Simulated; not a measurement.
Monte Carlo simulation of one carrier in a uniform electric field: one step, computed by a small program.

The force e F acts along +z. Flights end at the constant total rate Gamma; the part of Gamma that the real rates do not fill is self-scattering, which leaves k unchanged. One valley, no impurities and no intervalley scattering.

Question. Scattering event 1. Parabolic band: E = hbar^2 k^2/(2 m), speed v = hbar k/m, states per spin, volume and energy g(E) = m k/(2 pi^2 hbar^2). Masses are multiplied by m_0 and all formulas are in SI units. Phonon occupation N_q = 1/(exp(hbar w/(k_B T)) - 1). Acoustic deformation potential (elastic, equipartition, absorption and emission together): 1/tau = 2 pi k_B T D_A^2 g(E)/(hbar rho v_l^2). Polar optical, unscreened: W = e^2 w (1/eps_inf - 1/eps_s) m (1 + 2 alpha E') ln|(k + k')/(k - k')| / (4 pi eps_0 hbar^2 k), times N_q for absorption (E' = E + hbar w) and N_q + 1 for emission (E' = E - hbar w > 0), with alpha = 0 for a parabolic band; mean cosine of the angle <cos> = (k^2 + k'^2)/(2 k k') - 1/ln|(k + k')/(k - k')|. Choice: with cumulative rates in the order acoustic, absorption, emission, the process is the first whose sum exceeds r2 Gamma; if none, self-scattering. Final state: E' = E, E + hbar w or E - hbar w gives k'. Isotropic processes: cos(theta) = 1 - 2 r3 from the z axis, phi = 2 pi r4, k' (sin theta cos phi, sin theta sin phi, cos theta). Polar processes: cos(b) = [1 + xi - (1 + 2 xi)^r3]/xi, xi = 2 k k'/(k - k')^2, b from the old direction n; new direction cos b n + sin b (cos phi e1 + sin phi e2), e1 = (z x n)/|z x n|, e2 = n x e1. Use row 1 of the random numbers.

Inputs (values chosen for the exercise, modelled on InP): effective mass m = 0.0809 m_0; static permittivity eps_s = 12.5; high-frequency permittivity eps_inf = 9.6; density rho = 4810 kg/m^3; sound velocity v_l = 5010 m/s; acoustic deformation potential D_A = 6.9 eV; optical phonon energy hbar w = 43 meV; lattice temperature T = 200 K.

Crystal: polar. Band: parabolic.

k at the end of the flight (1/nm): [0.1600000, 0.2100000, -0.2659403]

Random numbers (0.02 to 0.98, from up to 60 sets tried for early real events), one row a flight, columns r1, r2, r3, r4:
```
[[0.6167, 0.4843, 0.4475, 0.4410],
 [0.0796, 0.0303, 0.8219, 0.8846],
 [0.1001, 0.1214, 0.2364, 0.4076],
 [0.4204, 0.2397, 0.5071, 0.4697],
 [0.1196, 0.2674, 0.4937, 0.5146],
 [0.5972, 0.4335, 0.3677, 0.0900],
 [0.2284, 0.8599, 0.6684, 0.7118]]
```

Gamma = 13.56711 1e12/s

Constants: hbar = 1.054571817e-34 J s; m_0 = 9.1093837015e-31 kg; e = 1.602176634e-19 C; k_B = 1.380649e-23 J/K; hbar = 6.582119569e-16 eV s; eps_0 = 8.8541878128e-12 F/m; k_B = 8.617333262e-05 eV/K.

Give: cumulative rates; r2 Gamma; process chosen; k after event 1, the start of the next flight.

Answer.

cumulative rates (1e12/s): acoustic 0.21, absorption 1.42, emission 10.96

r2 Gamma = 6.571 1e12/s

Process chosen: emission

k after event 1, the start of the next flight (1/nm): [0.2115, 0.0229, -0.0623]

The run behind this took 2.9 s (wall time) on one thread of Intel Xeon at 2.3 GHz. The host was shared with other jobs, which can slow a run.
